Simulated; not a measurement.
Scattering rates of a carrier in a spherical band by Fermi's golden rule: one step, computed by a small program. Command: `OMP_NUM_THREADS=1 python calculate.py 3019395 3019396 out.jsonl scatter walk`. One thread of a shared host (Intel(R) Xeon(R) Processor @ 2.30GHz), about 0.01 s of CPU time with the checks.

For isotropic or elastic processes the rate listed is the momentum relaxation rate; for polar optical scattering the out-scattering rate W and the momentum rate W (1 - (k'/k) <cos>) differ. Transfer to upper valleys is left out, so total rates above their minima (about 0.3 eV in GaAs) are too low.

Task: The band at energy E. Parabolic band: E = hbar^2 k^2/(2 m), speed v = hbar k/m, states per spin, volume and energy g(E) = m k/(2 pi^2 hbar^2). Masses are multiplied by m_0 and all formulas are in SI units.

Inputs (values chosen for the exercise, for a model polar semiconductor): effective mass m = 0.47 m_0; carrier energy E = 9.9 meV.

Crystal: polar. Band: parabolic. Impurity formula: Brooks-Herring. Further scattering: alloy.

Constants: m_0 = 9.1093837015e-31 kg; e = 1.602176634e-19 C; hbar = 1.054571817e-34 J s.

Give: wave number k; speed v; g(E).

Result:

wave number k = 0.3495 1/nm

speed v = 86078 m/s

g(E) = 1.092e+20 1/(eV cm^3)
